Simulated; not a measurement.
## Interface traps by the conductance method, one level: admittance against frequency

MOS capacitor on an n-type substrate; psi is the band bending, negative in depletion; only majority carriers are counted. The traps exchange electrons with the conduction band; their admittance lies in parallel with Cd, and that pair in series with Cox and Rs. w = 2 pi f.

Cox = 3.9 eps0/EOT, LD = sqrt(eps0 eps_r Vt/(q Nd)), u = psi/Vt, Cd = (eps0 eps_r/(sqrt(2) LD)) |exp(u) - 1|/sqrt(exp(u) - u - 1); ns = Nd exp(u); tau = ft/(sn vth ns), Cit = q Nt ft (1 - ft)/Vt. With x = w tau: Gp/w = Cit x/(1 + x^2), Cp = Cd + Cit/(1 + x^2). Z = Rs + 1/(i w Cox) + 1/(Gp + i w Cp); the bridge reads 1/Z = Gm + i w Cm. Ignoring Rs: Gp/w = w Cox^2 Gm/[Gm^2 + w^2 (Cox - Cm)^2].

Parameters, values chosen for the exercise; band and dielectric values close to those of gallium nitride:
- T = 350 K (temperature)
- eps_r = 9.53 (relative permittivity)
- Nd = 5.8e16 cm^-3 (donor density)
- EOT = 8.3 nm (equivalent oxide thickness)
- ps = -0.249 V (band bending psi)
- sn = 2.2e-17 cm^2 (capture cross-section for electrons)
- vth = 2.9e7 cm/s (thermal velocity)
- Nt = 2.9e11 cm^-2 (density of the level)
- Rs = 0.0024 ohm cm^2 (series resistance times area)
- ft = 0.59 (occupation of the level at this bias)

Constants: q = 1.602176634e-19 C, kB = 1.380649e-23 J/K, Vt = kB T/q, eps0 = 8.8541878128e-14 F/cm where lengths are in cm. Results are converted to the units shown.

Admittance against frequency:
```
f (Hz)        x  Gp/w (nF/cm^2)  Cp (nF/cm^2)  Cm (nF/cm^2)  Gm/w (nF/cm^2)  extracted Gp/w (nF/cm^2)
82      0.03163           11.77         506.1         228.4           2.396                     11.77
170     0.06557           24.33         504.9         228.2           4.962                     24.33
330      0.1273           46.67         500.5         227.7           9.592                     46.67
680      0.2623           91.44         482.5         225.4           19.40                     91.44
1400     0.5399           155.8         422.3         216.5           37.09                     155.8
2800      1.080           185.8         305.8         191.2           57.87                     185.8
5600      2.160           142.1         199.6         149.1           61.61                     142.1
11000     4.242           83.22         153.4         118.4           43.49                     83.22
23000     8.871           41.48         138.5         105.6           23.22                     41.49
47000     18.13           20.50         134.9         102.3           11.68                     20.51
94000     36.25           10.27         134.1         101.5           5.887                     10.30
1.9e5     73.28           5.084         133.9         101.3           2.939                     5.136
```

Read the table: what changes, and by how much?

Gp/w goes from 11.8 through a maximum of 186 (at f = 2800 Hz among the rows listed) to 5.08 nF/cm^2; the exact peak is 186 nF/cm^2 at 2590 Hz. Cp falls from 506 towards Cd = 134 nF/cm^2 as the traps cease to follow. Among the rows the measured Gm/w is largest at 5600 Hz, above the peak of Gp/w, because Cox in series shortens the time constant.

A small program, `OMP_NUM_THREADS=1 python calculate.py 2030165 2030166 out.jsonl`; Intel Xeon 2.30GHz, shared host, one thread, about 0.01 s.
